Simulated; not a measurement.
# From ratio -V_in/V_out back to metal thickness d

Model: time-domain thermoreflectance: layered heat flow under a modulated pulse train, and what the signal ratio measures. Computed by a small Python program. Command: `OMP_NUM_THREADS=1 python calculate.py 3113911 3113912 out.jsonl tdtr inv`. One thread of a shared host (Intel(R) Xeon(R) Processor @ 2.30GHz), about 0.3 s of CPU time with the checks.

Pulses repeat at 80 MHz; heat is laid down at the surface, all layers are isotropic.

Inputs (values chosen for the exercise, modelled on aluminium on GaAs): metal conductivity = 170 W/(m K); metal heat capacity = 2.42 MJ/(m^3 K); boundary conductance G under the metal = 250 MW/(m^2 K); substrate conductivity kappa = 48.6 W/(m K); substrate heat capacity C = 1.76 MJ/(m^3 K); modulation frequency f = 12 MHz; spot radius w (1/e^2, pump and probe) = 13 micrometre; delay t = 470 ps.

Stack: metal, substrate.

Method:
- For radial wave number k and angular frequency W each layer has u = sqrt(4 pi^2 k^2 + i W C/kappa) and gamma = kappa u. Surface impedance from below: Z = 1/gamma for the substrate; a layer of thickness L maps Z to (Z + tanh(u L)/gamma)/(1 + gamma Z tanh(u L)); a boundary adds 1/G.
- Response per absorbed watt H(W) = 2 pi int_0^(2/w) Z(k, W) exp(-pi^2 k^2 w^2) k dk by 20 Gauss-Legendre points.
- Signal: X + iY = sum_(m = -M..M) H(2 pi (f + m f_r)) exp(i 2 pi m f_r t) exp(-pi (m/M)^2 x 4), f_r = 80 MHz, M = 4000, with H(-W) the complex conjugate of H(W); V_in = X, V_out = Y, ratio = -V_in/V_out.

Problem. A run gave the result below. Find the metal thickness d, known to lie between 86 and 140 nm.

ratio -V_in/V_out = 4.115045

Solution.

Each step takes the trial c = (a f_b - b f_a)/(f_b - f_a), f being the result less the target and a, b, c the logarithms of the listed values; c replaces end b, the old b replaces a if the sign of f changed, and otherwise f_a is halved.

Scan of the range:
```
metal thickness d (nm)  ratio -V_in/V_out
86.0                              4.54515
93.3                              4.34162
101.0                             4.14429
110.0                             3.93427
119.0                             3.74428
129.0                             3.55399
140.0                             3.36685
```

False position (Illinois rule, in the logarithm of the input) inside the bracket:
```
step    end a    end b    trial  ratio -V_in/V_out
1     101.000  110.000  102.208            4.11486
2     101.000  102.208  102.193            4.11523
3     102.208  102.193  102.200            4.11504
```

Ratio -V_in/V_out falls at every point of a 13-point scan of the range (every second point is shown), so one value fits; it is bracketed by 101 and 110. Answer: metal thickness d = 102.2 nm.
